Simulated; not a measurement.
# Heavy doping: band filling, gap narrowing, band tails and the effective intrinsic density, step by step

A worked calculation. Computed by a small Python program that keeps every step. Command: `OMP_NUM_THREADS=1 python calculate.py 3016225 3016226 out.jsonl gapnarrow walk`. One thread of a shared host (Intel(R) Xeon(R) Processor @ 2.30GHz), about 0.02 s of CPU time with the checks. Intermediate numbers are printed to about 5 digits and carried at full precision; extremes and crossings named in words are read from the listed rows.

An n-type crystal above its Mott density, with all dopants ionised: n = N_D - N_A, ionised centres N_I = N_D + N_A. Valleys are taken as spherical with mass m_e.

Inputs (values chosen for the exercise, modelled on 4H-SiC): gap E_g = 3.18 eV; electron mass m_e = 0.391 m_0; valleys M_c = 3; hole mass m_h = 2.02 m_0; dielectric constant eps = 9.96; donor density N_D = 5.8e+19 cm^-3; compensation ratio N_A/N_D = 0; temperature T = 77 K.

Conduction band: parabolic.

Constants: a_0 = 0.529177210903 angstrom; Ry = 13.605693123 eV; k_B = 8.617333262e-05 eV/K; hbar^2/(2 m_0) = 3.80998212 eV angstrom^2; e = 1.602176634e-19 C; eps_0 = 8.8541878128e-12 F/m; e^2/(4 pi eps_0) = 14.39964548 eV angstrom.

## Scales

n = N_D (1 - ratio); Ry* = Ry m_e/eps^2, a* = a_0 eps/m_e; r_s = (3/(4 pi n))^(1/3)/a*; k_F = (3 pi^2 n/M_c)^(1/3); Mott density (0.26/a*)^3.

n = 5.80e+19 cm^-3

Ry* = 53.626 meV

a* = 13.480 angstrom

r_s = 1.1889

k_F = 0.083031 1/angstrom

Mott density = 7.1758e+18 cm^-3

## Band filling

n = M_c (1/(2 pi^2)) (m_e/(hbar^2/2m_0))^(3/2) int sqrt(E) f dE, f = 1/(1 + exp((E - E_F)/k_B T)); trapezoid rule in t = sqrt(E/k_B T), step 0.02 up to 12; E_F by bisection from the band edge. At T = 0, E_F = (hbar^2/2m_0) k_F^2/m_e; dn/dE_F uses f (1 - f)/k_B T in place of f.

E_F above the band edge = 66.631 meV

E_F at T = 0 = 67.179 meV

E_F/k_B T = 10.042

dn/dE_F = 1.2842e+21 cm^-3/eV

## Screening, narrowing and potential fluctuations

Screening: q^2 = (e/(eps eps_0)) dn/dE_F. Exchange lowers the conduction band by (1/pi) k_F e^2/(4 pi eps_0 eps) (T = 0 Hartree-Fock at k_F, taken as a rigid shift). Screening raises the valence band by (q/2) e^2/(4 pi eps_0 eps) (static Coulomb hole). The narrowing is the sum; electron correlation and carrier-ion shifts are left out. Root-mean-square potential of randomly placed ions: V_rms = (e^2/(4 pi eps_0 eps)) sqrt(2 pi N_I/q).

screening length 1/q = 6.5468 angstrom

exchange term = 38.211 meV

Coulomb-hole term = 110.42 meV

gap narrowing = 148.63 meV

V_rms = 70.617 meV

V_rms is 1.06 of the larger of E_F and k_B T, so band tails matter. Caution: V_rms exceeds both E_F and k_B T, so band tails reshape the edge. Caution: the screening length is well below a*, where static Thomas-Fermi screening overstates the Coulomb hole.

## What optics and devices see

n p/n_i^2 = exp(narrowing/k_B T) x (n/N) exp(-E_F/k_B T), N being the limit of n exp(-E_F/k_B T) far below the edge (taken at E_F = -12 k_B T); apparent narrowing = k_B T ln(n p/n_i^2).

apparent narrowing = 103.15 meV

log10(n p/n_i^2) = 6.7512

Degeneracy takes back 45.5 meV of the 148.6 meV of narrowing, and the minority density stays above its ideal value n_i^2/n.

## Filling against narrowing

The compensation ratio is held.

Against carrier density (energies in meV):
```
n (cm^-3)     E_F  narrowing  apparent narrowing   V_rms
1.20e+19    21.74     104.33               93.29   37.33
2.30e+19    35.20     121.58              101.40   48.32
4.10e+19    52.61     137.97              104.21   61.20
5.80e+19    66.63     148.63              103.15   70.62
9.30e+19    91.63     164.42               97.07   85.88
1.40e+20   120.58     179.52               85.94  101.80
2.30e+20   168.09     199.89               62.09  125.15
```

Narrowing grows with exponent 0.22 between the last rows (exchange goes as n^(1/3), the Coulomb hole as n^(1/6) in a degenerate parabolic band) and E_F with 0.67 (2/3 for a parabolic band at T = 0). The apparent narrowing peaks at 104.2 meV near 4.1e19 cm^-3 and then falls, as E_F grows faster than the narrowing. Where V_rms is above half of E_F, band tails blur the edge by more than small net shifts.

Checks made by the program: E_F at low temperature against the T = 0 value (relative difference 2e-04).
